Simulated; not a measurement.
Worked calculation: thermodynamics of metal silicides: hull, first phase, silicon consumed, nucleation and stability against SiO2. Computed by a small Python program that keeps every step. Command: `OMP_NUM_THREADS=1 python calculate.py 3013501 3013502 out.jsonl silphase walk`. One thread of a shared host (Intel(R) Xeon(R) Processor @ 2.30GHz), about 0.01 s of CPU time with the checks. Intermediate numbers are printed to about 7 digits and carried at full precision; extremes and crossings named in words are read from the listed rows.

Entropies of formation of the solids are neglected, so heats stand for free energies. Si fractions: M5Si3 0.3750, MSi 0.5000, MSi2 0.6667.

Inputs (values chosen for the exercise, of the order of those of titanium silicides for heats and volumes only): heat of formation of M5Si3 = -74 kJ/mol atoms; heat of formation of MSi = -65.5 kJ/mol atoms; heat of formation of MSi2 = -48.2 kJ/mol atoms; molar volume of M = 10.64 cm^3/mol; molar volume of Si = 12.06 cm^3/mol; Si fraction x_e at the lowest liquidus = 0.22; metal thickness t = 30 nm; silicon available t_Si = 34 nm; change of interface energy gamma = 0.34 J/m^2; temperature T = 600 K; dG of SiO2 at 900 K per mole of O2 = -750 kJ/mol; dG of the oxide of M at 900 K per mole of O2 = -768 kJ/mol.

Phases: M5Si3, MSi, MSi2.

volumes of the three phases per mole of M (cm^3/mol): [15.3, 18.1, 26.4]

resistivities of the three phases (microohm cm): [39, 26, 35]

Constants: e = 1.602176634e-19 C; k_B = 8.617333262e-05 eV/K.

## Which phases are stable

A phase is stable if it lies below every straight line between a phase on its left and one on its right (M and Si at zero). Distance = its heat less the lowest such line, negative for a stable phase.

distance to the lowest tie line (kJ/mol atoms): M5Si3 -24.87500, MSi -2.55714, MSi2 -4.53333

All three are stable.

## First phase

Effective heat of formation: at the interface the mixture has the Si fraction x_e; the limiting element scales the heat, H_eff = H x_e/x if x_e < x, H (1 - x_e)/(1 - x) otherwise. The rule names the most negative as the first phase; its restriction to congruently melting phases is left out here.

H_eff (kJ/mol atoms): M5Si3 -43.41333, MSi -28.82000, MSi2 -15.90600

most negative H_eff = -43.41333 kJ/mol atoms

The rule picks M5Si3, ahead of MSi by 14.6 kJ/mol. The rule is empirical and ignores nucleation barriers.

## Thickness, silicon consumed, volume change, sheet resistance

Per phase M_a Si_b, for ample silicon (not limited to t_Si): silicide thickness = t V/V_M; silicon consumed = t (b/a) V_Si/V_M; net volume change = V/(V_M + (b/a) V_Si) - 1; the top surface lies (silicide thickness - silicon consumed) above the old interface; sheet resistance = resistivity/thickness.

Films:
```
phase  thickness (nm)  Si consumed (nm)  volume change (%)  top above old interface (nm)  sheet resistance (ohm)
M5Si3        43.13910          20.40226          -14.41038                      22.73684                9.040523
MSi          51.03383          34.00376          -20.26432                      17.03008                5.094659
MSi2         74.43609          68.00752          -24.05063                       6.42857                4.702020
```

silicon consumed by MSi = 34.00376 nm

sheet resistance of MSi = 5.094659 ohm

For a given sheet resistance the silicon consumed goes as resistivity x (b/a)/V: M5Si3 1.53, MSi 1.44, MSi2 2.65. It is least for MSi, which matters on shallow junctions and thin silicon. All three reactions shrink the total volume.

## End state on a thin silicon layer

Overall Si fraction x0 = (t_Si/V_Si)/(t_Si/V_Si + t/V_M). In equilibrium the two stable phases that bracket x0 share the atoms by the lever rule.

overall Si fraction x0 = 0.4999724

End state: M5Si3 + MSi

share of atoms in the Si-richer phase = 0.9997789

## Nucleation of MSi2 from MSi and Si

Where free silicon remains, MSi + Si -> MSi2 gains dH = 3 H(MSi2) - 2 H(MSi) per mole of M; per volume dG = |dH|/V(MSi2); r* = 2 gamma/dG, W* = 16 pi gamma^3/(3 dG^2). For comparison the same with MSi forming from the elements, 2 |H(MSi)|/V(MSi).

dH of the reaction = -13.6 kJ/mol M

driving force = 0.5151515 kJ/cm^3

critical radius = 1.32 nm

barrier W* = 15.48834 eV

W*/(k_B T) = 299.5580

barrier for MSi from the elements = 0.07846745 eV

The barrier is 200 times that of MSi from the elements, since little energy is left to gain: homogeneous nucleation is out of reach, and only sites that cut the interface energy (grain boundaries, triple junctions) can start it.

## Metal on SiO2

Per mole of O2: M + SiO2 -> oxide of M + (1/b) M_a Si_b has dG = G(oxide of M) - G(SiO2) + ((a + b)/b) H for each silicide; without silicide the last term is absent.

dG without silicide = -18 kJ/mol O2

dG with silicide (kJ/mol O2): M5Si3 -215.3333, MSi -149.0000, MSi2 -90.3000

lowest dG = -215.3333 kJ/mol O2

The metal reduces SiO2 even without forming a silicide.

## First phase against the interface composition

The formulas are those given above.

H_eff (kJ/mol atoms):
```
x_e       M5Si3     MSi     MSi2  first phase
0.10  -19.73333  -13.10   -7.230        M5Si3
0.20  -39.46667  -26.20  -14.460        M5Si3
0.30  -59.20000  -39.30  -21.690        M5Si3
0.36  -71.04000  -47.16  -26.028        M5Si3
0.42  -68.67200  -55.02  -30.366        M5Si3
0.48  -61.56800  -62.88  -34.704          MSi
0.54  -54.46400  -60.26  -39.042          MSi
0.60  -47.36000  -52.40  -43.380          MSi
0.66  -40.25600  -44.54  -47.718         MSi2
0.75  -29.60000  -32.75  -36.150         MSi2
```

Each phase is a triangle with its apex at its own composition. In order of x_e the first phase is M5Si3, then MSi, then MSi2. On either side of all three the ranking is that of H/x (Si-poor) or H/(1 - x) (Si-rich).

Checks made by the program: conservation of silicon atoms (relative difference below 1e-10).
